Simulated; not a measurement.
Silicon, its oxide and volatile SiO: active and passive oxidation, oxide removal in vacuum and hydrogen: one step, computed by a small program.

Ideal gases, pure solids, standard pressure 1e5 Pa; N_Si = 49.9 atoms/nm^3, N_ox = 22.1 SiO2/nm^3, masses SiO 44.085 u and O2 31.998 u.

Task: SiO pressure over Si and SiO2. At the Si/SiO2 contact p_eq(SiO) = 1e5 Pa x exp[-(dH - T dS)/(2 R T)]. Free evaporation: flux = alpha p_eq/sqrt(2 pi M k_B T); two SiO remove one SiO2, so the oxide thins at flux/(2 N_ox).

Inputs (values chosen for the exercise, modelled on the Si-O-H system):
```
quantity                               value       unit
dH of Si + SiO2 -> 2 SiO(g)            684.7     kJ/mol
dS of Si + SiO2 -> 2 SiO(g)              330  J/(mol K)
temperature T                           1210          K
oxide thickness d                        1.7         nm
evaporation coefficient alpha of SiO  0.0094          -
```

Constants: R = 8.314462618 J/(mol K); u = 1.6605390666e-27 kg; k_B = 1.380649e-23 J/K.

Give: p_eq(SiO); evaporation flux; thinning rate; time to remove the oxide in vacuum.

Result:

p_eq(SiO) = 0.06916 Pa

evaporation flux = 7.417 1/(nm^2 s)

thinning rate = 0.1678 nm/s

time to remove the oxide in vacuum = 10.13 s

p_eq rises a decade for each 82 K. Caution: real oxides go by voids that nucleate and spread, which takes longer than uniform thinning.

Timing: the run behind this took 0.01 s of wall time on one thread of Intel Xeon at 2.3 GHz. The host was shared with other jobs.
